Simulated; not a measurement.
Ellingham lines: oxide stability, oxygen pressures, gas ratios and reactions at interfaces: one step, computed by a small program.

dG = dH - T dS with constant dH and dS, pure solids at unit activity unless said otherwise, pressures in bar. The gas reaction is 2 H2 + O2 -> 2 H2O. Melting, changes of phase, lower oxides and carbides, which would bend or add lines, are left out.

Problem. Temperature at which the supplied gas reduces oxide 1; reduction by carbon. With r* the gas ratio in equilibrium with oxide 1 (a higher ratio reduces it), r* = ratio at T_r = (dH_gas - dH_1)/(dS_gas - dS_1 + 2 R ln ratio), given only if between 300 and 2500 K. Carbon reduces oxide 1 at 1 bar of CO above T_C = (dH_C - dH_1)/(dS_C - dS_1); log10 p(CO) at T = (dG_1 - dG_C)/(2 R T ln 10).

Inputs (values chosen for the exercise, modelled on Al2O3 (oxide 1) and SiO2 (oxide 2)): dH of oxide 1 = -1127 kJ/mol O2; dS of oxide 1 = -205 J/(mol K); dH of the gas reaction = -492 kJ/mol O2; dS of the gas reaction = -110 J/(mol K); temperature T = 1250 K; gas ratio supplied, reducing over oxidising = 0.021; dH of 2 C + O2 -> 2 CO = -223 kJ/mol O2; dS of 2 C + O2 -> 2 CO = 175 J/(mol K).

Reactions per mole of O2: 4/3 Al + O2 -> oxide 1; Si + O2 -> oxide 2. Gas buffer: H2/H2O.

dG of oxide 1 = -870.75 kJ/mol O2

Constants: R = 8.314462618 J/(mol K).

Give: T_r; T_C; log10 p(CO).

Solution.

T_r: none between 300 and 2500 K

T_C = 2379 K

log10 p(CO) = -8.963

The CO line falls with T because the reaction makes gas, while oxide lines rise, so they cross. Pumping CO down to 1e-6 bar lowers T_C to 1483 K. Caution: T_C lies far above the range where constant dH and dS hold.

Timing: the run behind this took 0.01 s of wall time on one thread of Intel Xeon at 2.3 GHz. The host was shared with other jobs, which can slow a run.
